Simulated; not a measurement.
## Capacitances from the charging energies

Question. A double dot with total capacitances C1, C2 and mutual capacitance Cm has EC1 = q^2 C2/(C1 C2 - Cm^2), EC2 = q^2 C1/(C1 C2 - Cm^2), ECm = q^2 Cm/(C1 C2 - Cm^2). Find C1, C2 and Cm.

Constants: q = 1.602176634e-19 C. Results are converted to the units shown.

EC1, EC2 and ECm (meV): [5.5487233, 5.9884870, 0.87142112]

Answer. The capacitance matrix is q^2 times the inverse of the energy matrix.

C1 = 29.6 aF
C2 = 27.4 aF
Cm = 4.30 aF

A small program, `OMP_NUM_THREADS=1 python calculate.py 2470025 2470026 out.jsonl`; Intel Xeon 2.30GHz, shared host, one thread, about 0.01 s.
